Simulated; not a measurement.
Comparisons within one model: k.p theory built from an empirical-pseudopotential calculation at Gamma. A value that a table varies takes the place of the one given here.

Empirical pseudopotential on the fcc lattice, atoms at +/- tau, tau = a (1,1,1)/8, no spin-orbit coupling. H(G,G') = c (2 pi/a)^2 |k + G|^2 delta + VS(q) cos(q.tau) + i VA(q) sin(q.tau), q = G - G', c = hbar^2/2m0; k and G in units of 2 pi/a; VS at |q|^2 = 3, 8, 11 and VA at 3, 4, 11, in rydberg, zero elsewhere. The basis is fixed: all 59 G with |G|^2 up to Gcut. Energies are counted from the fourth level at Gamma.

k.p in the lowest n states at Gamma: H_nm = (E_n + c k^2) delta + 2 c k.<n|G|m>, k in 1/angstrom; with all states of the basis it is exact.

Empirical pseudopotential on the fcc lattice, atoms at +/- tau, tau = a (1,1,1)/8, no spin-orbit coupling. H(G,G') = c (2 pi/a)^2 |k + G|^2 delta + VS(q) cos(q.tau) + i VA(q) sin(q.tau), q = G - G', c = hbar^2/2m0; k and G in units of 2 pi/a; VS at |q|^2 = 3, 8, 11 and VA at 3, 4, 11, in rydberg, zero elsewhere. The basis holds all G with |G|^2 up to a cut-off. Energies are counted from the fourth level at Gamma.

For a multiplet A of d_A states, W(B) = (4 c/(3 d_A)) sum over n in A, m in B and i = x, y, z of |<n|G_i|m>|^2 (G in 1/angstrom, <n|G_i|m> = sum_G c_n(G)* G_i c_m(G)); the mean inverse mass of A is 1 + sum_B W(B)/(E_A - E_B). Multiplets with W = 0 are left out.

Valence parameters: D(u) = c + 4 c^2 sum_m <n|u.G|m><m|u.G|n'>/(0 - E_m) on the valence triplet, in units of c, has eigenvalues L, M, M along [100] and (L + 2M + 2N)/3, (L + 2M - N)/3 twice along [111]; g1 = -(L + 2M)/3, g2 = -(L - M)/6, g3 = -N/6.

Constants: hbar^2/2m0 = 3.80998211 eV angstrom^2; Ry = 13.60569312 eV.

Values chosen for the exercise (near those of GaAs; shifted at random, so the results belong to these values and not to a real crystal):
- a = 5.654 angstrom (lattice constant)
- VS = (-0.236, 0.009, 0.062) Ry (symmetric form factors)
- VA = (0.07, 0.049, 0.009) Ry (antisymmetric form factors)
- Gcut = 12 (2 pi/a)^2 (largest |G|^2 of the fixed basis)
- VS3 = -0.236 Ry
- VS8 = 0.009 Ry
- VS11 = 0.062 Ry
- VA3 = 0.07 Ry
- VA4 = 0.049 Ry
- VA11 = 0.009 Ry

## How many bands a k.p model needs: band 5 from Gamma to X

Band 5 (counted from below) at k = f (1, 0, 0) 2 pi/a; n ends on whole multiplets.

Energies (eV):

| f | n = 8 | n = 15 | n = 27 | n = 59 (exact) |
|---|---|---|---|---|
| 0.000 | 1.491 | 1.491 | 1.491 | 1.491 |
| 0.125 | 2.199 | 2.163 | 2.162 | 2.161 |
| 0.250 | 3.487 | 3.227 | 3.222 | 3.221 |
| 0.375 | 4.995 | 3.206 | 3.183 | 3.180 |
| 0.500 | 5.848 | 2.730 | 2.689 | 2.683 |
| 0.625 | 6.573 | 2.381 | 2.315 | 2.306 |
| 0.750 | 7.458 | 2.184 | 2.083 | 2.071 |
| 0.875 | 8.503 | 2.151 | 2.003 | 1.986 |
| 1.000 | 9.708 | 2.204 | 2.036 | 1.998 |

How do the results move?

With n = 8 the band stays within 0.05 eV of the exact one up to f = 0.125 (error at X: +7.710 eV). With n = 15 the band stays within 0.05 eV of the exact one up to f = 0.500 (error at X: +0.206 eV). With n = 27 the band stays within 0.05 eV of the exact one over the whole line (error at X: +0.038 eV). A smaller basis can only raise a level. The exact band has its minimum on these points at f = 0.000; n = 8 puts it at f = 0.000.

## Convergence with the plane-wave basis

E_s is the lowest empty singlet, Ep its W to the valence triplet, m its mass.

Results:

| cut-off | plane waves | E_s (eV) | Ep (eV) | m (m0) | g1 | g2 | g3 |
|---|---|---|---|---|---|---|---|
| 8 | 27 | 1.419 | 17.90 | 0.0737 | 5.73 | 1.77 | 2.48 |
| 11 | 51 | 1.450 | 18.25 | 0.0739 | 5.68 | 1.85 | 2.41 |
| 12 | 59 | 1.491 | 18.24 | 0.0758 | 5.64 | 1.77 | 2.38 |
| 16 | 65 | 1.490 | 18.26 | 0.0757 | 5.66 | 1.77 | 2.38 |
| 19 | 89 | 1.489 | 18.26 | 0.0757 | 5.66 | 1.78 | 2.38 |
| 20 | 113 | 1.493 | 18.25 | 0.0759 | 5.65 | 1.77 | 2.38 |
| 24 | 137 | 1.494 | 18.25 | 0.0759 | 5.65 | 1.77 | 2.38 |

What does this show, and why?

Against the last row, E_s errs most, by -0.075 eV, at cut-off 8, and by -0.001 eV in the last row but one. Ep varies by 1.9 % over the table and m by 2.9 %: the mass, near E_s/Ep, inherits the errors of both. Local form factors fix the converged values only roughly. The gap is a difference of two levels, so it need not converge steadily, and here it does not.

## What each form factor does (empirical-pseudopotential levels)

Lowest empty singlet and triplet at Gamma and the valence width there (fixed basis); lowest empty level at X = (1,0,0) and L = (1/2,1/2,1/2) from the valence top, these levels and that top with all |k + G|^2 up to 21. Singlet and triplet count orbital degeneracy. VS3 is VS at |q|^2 = 3, and so on. The row for a keeps the form factors fixed, so it is no model of a real expansion, which changes them too. Each row changes one parameter from the base and keeps the others.

Results:

| case | singlet (eV) | triplet (eV) | X (eV) | L (eV) | width (eV) |
|---|---|---|---|---|---|
| base | 1.491 | 4.560 | 1.974 | 1.783 | 12.179 |
| a = 5.711 angstrom | 1.533 | 4.584 | 2.110 | 1.869 | 11.914 |
| VS3 = -0.246 Ry | 1.469 | 4.693 | 2.227 | 1.890 | 12.171 |
| VS8 = -0.001 Ry | 1.041 | 4.643 | 1.939 | 1.574 | 12.331 |
| VS11 = 0.052 Ry | 0.994 | 4.396 | 1.730 | 1.454 | 12.385 |
| VA3 = 0.06 Ry | 1.402 | 4.448 | 1.777 | 1.696 | 12.150 |
| VA4 = 0.039 Ry | 1.476 | 4.384 | 1.913 | 1.625 | 12.150 |
| VA11 = -0.001 Ry | 1.706 | 4.560 | 2.093 | 1.849 | 12.097 |

What can be read from the table?

The largest shifts from the base row, up to three for each result and ties (the steps differ in size, so this ranks the rows, not the parameters). singlet (eV): VS11 -0.497, VS8 -0.450, VA11 +0.216. triplet (eV): VA4 -0.175, VS11 -0.164, VS3 +0.133; unchanged at the printed digits by VA11. X (eV): VS3 +0.253, VS11 -0.244, VA3 -0.198. L (eV): VS11 -0.329, VS8 -0.208, VA4 -0.158. width (eV): a -0.265, VS11 +0.206, VS8 +0.152.

A small program; command `OMP_NUM_THREADS=1 python calculate.py 1051299 1051300 out.jsonl`; about 0.4 s on one thread of a shared Intel(R) Xeon(R) Processor @ 2.30GHz.
